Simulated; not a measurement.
# MOS capacitor with interface traps: C-V stretch-out, conductance peak and subthreshold swing, step by step

A worked calculation. Computed by a small Python program that keeps every step. Command: `OMP_NUM_THREADS=1 python calculate.py 3017599 3017600 out.jsonl mostraps walk`. One thread of a shared host (Intel(R) Xeon(R) Processor @ 2.30GHz), about 0.01 s of CPU time with the checks. Intermediate numbers are printed to about 6 digits and carried at full precision; extremes and crossings named in words are read from the listed rows.

Energies at the interface are counted from the valence band. psi > 0 means bending towards depletion, so the surface potential is -psi. Boltzmann statistics, full ionisation, no quantum confinement. Traps are neutral when filled up to E_n, with a sharp (zero-temperature) occupation.

Inputs (values chosen for the exercise, modelled on 4H-SiC, with an insulator like HfO2):

| quantity | value | unit |
|---|---|---|
| gap E_g | 3.22 | eV |
| electron mass m_e | 0.399 | m_0 |
| valleys M_c | 3 | - |
| hole mass m_h | 2.05 | m_0 |
| dielectric constant eps_s | 9.59 | - |
| doping N | 7.7e+16 | cm^-3 |
| insulator constant eps_ox | 20.6 | - |
| insulator thickness t_ox | 40 | nm |
| work-function difference phi_ms | 0.021 | V |
| fixed charge N_f | -8.7e+10 | cm^-2 |
| trap density D_0 | 5e+11 | cm^-2 eV^-1 |
| neutrality level E_n | 1.47 | eV |
| capture cross-section sigma | 2e-15 | cm^2 |
| band bending towards depletion psi | 0.58 | V |
| temperature T | 200 | K |
| edge density D_1 | 3.1e+12 | cm^-2 eV^-1 |
| tail width w | 0.13 | eV |

Substrate: n-type. Trap spectrum: U-shaped.

Constants: m_0 = 9.1093837015e-31 kg; k_B = 1.380649e-23 J/K; h = 6.62607015e-34 J s; k_B = 8.617333262e-05 eV/K; eps_0 = 8.8541878128e-12 F/m; e = 1.602176634e-19 C.

## Substrate and insulator

N_c = 2 M_c (2 pi m_e k_B T/h^2)^(3/2) and N_v = 2 (2 pi m_h k_B T/h^2)^(3/2), masses in units of m_0. n_i = sqrt(N_c N_v) exp(-E_g/2 k_B T); E_F = E_g - k_B T ln(N_c/N); phi_B = (k_B T/e) ln(N/n_i); L_D = sqrt(eps_s eps_0 k_B T/(e^2 N)); C_ox = eps_ox eps_0/t_ox.

k_B T = 0.0172347 eV

n_i = 5.47427e-22 cm^-3

bulk E_F = 3.13557 eV

phi_B = 1.51388 V

Debye length L_D = 10.8914 nm

C_ox = 0.455991 microF/cm^2

effective density of states of the majority band = 1.03280e+19 cm^-3

## Charges at the given band bending

With u = psi/k_B T and r = (n_i/N)^2: F = sqrt(exp(-u) + u - 1 + r (exp(u) - u - 1)); Q_s = +sign(u) sqrt(2) eps_s eps_0 (k_B T/e) F/L_D; C_s = (eps_s eps_0/(sqrt(2) L_D)) |1 - exp(-u) + r (exp(u) - 1)|/F; at high frequency, below strong inversion, the terms in r are dropped. D(E) = D_0 + D_1 [exp(-E/w) + exp(-(E_g - E)/w)]. E_F at the interface is E_s = E_F - psi; Q_it = -e int from E_n to E_s of D(E) dE; C_it = e D(E_s) (per volt); V_G = phi_ms - psi - (Q_s + Q_it + e N_f)/C_ox.

E_s = 2.55557 eV

Q_s = 0.108583 microC/cm^2

C_s = 0.0964730 microF/cm^2

C_s at high frequency = 0.0964730 microF/cm^2

D(E_s) = 5.18693e+11 cm^-2 eV^-1

Q_it = -0.0873538 microC/cm^2

C_it = 0.0831038 microF/cm^2

gate voltage V_G = -0.574988 V

The traps hold negative charge because E_s lies above E_n. Caution: traps deeper than about 24 k_B T and minority carriers reach equilibrium slowly or not at all, so the charges here are limits for very slow sweeps.

## Capacitances, high-low extraction and swing

C_LF = [1/C_ox + 1/(C_s + C_it)]^-1; C_HF = [1/C_ox + 1/C_s(HF)]^-1; high-low estimate D = [(1/C_LF - 1/C_ox)^-1 - (1/C_HF - 1/C_ox)^-1]/e; stretch-out |dV_G/d psi| = 1 + (C_s + C_it)/C_ox; swing factor at this bending (the subthreshold swing when psi lies between phi_B and 2 phi_B) S = ln(10) (k_B T/e)(1 + (C_s(HF) + C_it)/C_ox).

C_LF = 0.128838 microF/cm^2

C_HF = 0.0796265 microF/cm^2

high-low estimate of D = 5.18693e+11 cm^-2 eV^-1

stretch-out = 1.39382

swing factor S = 55.3126 mV/decade

The traps add 7.23 mV/decade to the swing, whose thermal limit is 39.7; psi is below phi_B, so S is not yet the subthreshold swing of a transistor.

## Conductance peak

v = sqrt(3 k_B T/m) with the majority mass; surface density n_s = N exp(-psi/k_B T); tau = 1/(sigma v n_s); for a continuum of levels G_p/omega = C_it ln(1 + omega^2 tau^2)/(2 omega tau), which peaks at omega tau = 1.98, the frequency 1.98/(2 pi tau); potential fluctuations are left out.

v = 1.50968e+07 cm/s

n_s = 186.696 cm^-3

trap time constant = 177398 s

peak frequency = 1.77638e-06 Hz

peak of G_p/omega = 0.0334386 microF/cm^2

The peak lies below 100 Hz: these traps are too slow for the usual window and need a higher temperature.

## The C-V curve with and without traps

C/C_ox = 1/(1 + C_ox/(C_s + C_it)) at low frequency; without traps C_it = Q_it = 0; the high-frequency column uses C_s(HF) alone.

Along the curve:

| psi (V) | E_s (eV) | V_G (V) | V_G, no traps (V) | C_LF/C_ox | C_LF/C_ox, no traps | C_HF/C_ox | D (cm^-2 eV^-1) |
|---|---|---|---|---|---|---|---|
| -0.04310 | 3.17867 | 0.62074 | 0.21752 | 0.847512 | 0.821097 | 0.821097 | 2.75575e+12 |
| 0.00862 | 3.12695 | 0.38966 | 0.02934 | 0.684091 | 0.593058 | 0.593058 | 2.01534e+12 |
| 0.24000 | 2.89557 | -0.07613 | -0.33825 | 0.375684 | 0.251649 | 0.251649 | 7.55583e+11 |
| 0.46700 | 2.66857 | -0.41571 | -0.62831 | 0.299722 | 0.191369 | 0.191369 | 5.44585e+11 |
| 0.69300 | 2.44257 | -0.73115 | -0.90237 | 0.270874 | 0.161826 | 0.161826 | 5.07838e+11 |
| 0.92000 | 2.21557 | -1.03898 | -1.17003 | 0.255511 | 0.143133 | 0.143133 | 5.01367e+11 |
| 1.15000 | 1.98557 | -1.34569 | -1.43627 | 0.245218 | 0.129771 | 0.129771 | 5.00234e+11 |
| 1.37000 | 1.76557 | -1.63570 | -1.68763 | 0.237896 | 0.120074 | 0.120074 | 5.00047e+11 |
| 1.60000 | 1.53557 | -1.93626 | -1.94778 | 0.231860 | 0.112023 | 0.112023 | 5.00030e+11 |

The same range of bending takes 2.557 V with traps and 2.165 V without: a stretch-out of 18.1 %. The minimum of C_LF/C_ox among these rows rises from 0.112 to 0.232. Fixed charge shifts both curves rigidly by +0.031 V, while the shift from trap charge keeps one sign here and varies with the bending. Caution: with a gap of more than 50 k_B T deep traps and minority carriers reach equilibrium slowly or not at all, so this curve is a limit for very slow sweeps.

Checks made by the program: C_s against a finite difference of Q_s (relative difference below 1e-10); C_it against a finite difference of Q_it (relative difference below 1e-10).
